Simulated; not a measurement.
# Silicon, its oxide and volatile SiO: active and passive oxidation, oxide removal in vacuum and hydrogen, step by step

A worked calculation. Computed by a small Python program that keeps every step. Command: `OMP_NUM_THREADS=1 python calculate.py 3014546 3014547 out.jsonl sioeq walk`. One thread of a shared host (Intel(R) Xeon(R) Processor @ 2.30GHz), about 0.01 s of CPU time with the checks. Intermediate numbers are printed to about 6 digits and carried at full precision; extremes and crossings named in words are read from the listed rows.

Ideal gases, pure solids, standard pressure 1e5 Pa; N_Si = 49.9 atoms/nm^3, N_ox = 22.1 SiO2/nm^3, masses SiO 44.085 u and O2 31.998 u.

Inputs (values chosen for the exercise, modelled on the Si-O-H system):
```
quantity                               value       unit
dH of Si + SiO2 -> 2 SiO(g)            693.1     kJ/mol
dS of Si + SiO2 -> 2 SiO(g)              330  J/(mol K)
temperature T                           1000          K
total pressure p                           1         Pa
oxidant fraction y                     45000        ppm
sticking coefficient s                 0.049          -
oxide thickness d                        2.3         nm
evaporation coefficient alpha of SiO  0.0046          -
```

Ambient: O2 at low pressure (molecular flow).

Constants: R = 8.314462618 J/(mol K); u = 1.6605390666e-27 kg; k_B = 1.380649e-23 J/K; e = 1.602176634e-19 C; N_A = 6.02214076e+23 1/mol.

## SiO pressure over Si and SiO2

At the Si/SiO2 contact p_eq(SiO) = 1e5 Pa x exp[-(dH - T dS)/(2 R T)]. Free evaporation: flux = alpha p_eq/sqrt(2 pi M k_B T); two SiO remove one SiO2, so the oxide thins at flux/(2 N_ox).

p_eq(SiO) = 3.28841e-05 Pa

evaporation flux = 0.00189820 1/(nm^2 s)

thinning rate = 4.29458e-05 nm/s

time to remove the oxide in vacuum = 53555.9 s

p_eq rises a decade for each 55 K. Caution: real oxides go by voids that nucleate and spread, which takes longer than uniform thinning.

## Active or passive

At the Si/SiO2 contact p_eq(SiO) = 1e5 Pa x exp[-(dH - T dS)/(2 R T)]. Molecular flow: each O2 that sticks makes two SiO. The surface stays bare (active) while 2 s p_ox/sqrt(M_O2) < alpha p_eq/sqrt(M_SiO), so p_c = alpha p_eq sqrt(M_O2/M_SiO)/(2 s). Etch rate when active = 2 s x flux of O2/N_Si. p_ox = y p.

oxidant pressure p_ox = 0.045 Pa

critical pressure p_c = 1.31503e-06 Pa

p_ox/p_c = 34219.9

etch rate at min(p_ox, p_c) = 0.00228241 nm/min

temperature above which the surface stays bare = 1334.21 K

Passive: oxide covers the surface; the rate given is the largest active one, reached just below p_c.

## Removing the oxide in this ambient

The net loss of SiO is the evaporation flux alpha p_eq/sqrt(2 pi M k_B T) times (1 - p_ox/p_c); time = 2 N_ox d/flux; none if the net flux is not positive (shown as 0).

net flux of SiO = 0 1/(nm^2 s)

bake time = 0 s

The oxide cannot be removed at this T.

## The boundary against temperature

The formulas are those given above.

Boundary:
```
T (K)  p_eq(SiO) (Pa)     p_c (Pa)  largest etch rate, at p_ox = p_c (nm/min)  state at p_ox
973       1.03438e-05  4.13647e-07                                7.27834e-04        passive
1048      2.21853e-04  8.87183e-06                                1.50415e-02        passive
1123      3.15948e-03  1.26346e-04                                2.06934e-01        passive
1198      3.22649e-02  1.29026e-03                                2.04601e+00        passive
1273      2.50576e-01  1.00204e-02                                1.54146e+01        passive
1348      1.54914e+00  6.19494e-02                                9.26087e+01         active
1423      7.90394e+00  3.16076e-01                                4.59884e+02         active
1498      3.42553e+01  1.36986e+00                                1.94258e+03         active
```

From 973 to 1498 K the tolerated oxidant rises by 6.5 decades, with the slope dH/2 = 3.59 eV. The given ambient is active in 3 of the eight rows. At 973 K a bare surface needs under 4.1e-7 Pa of oxidant, which is why cool epitaxy needs ultraclean gas, low pressure or high vacuum. Caution: above about 1 Pa the flow is no longer molecular, so the hottest rows are out of range.

Checks made by the program: van 't Hoff slope (relative difference 1e-10).
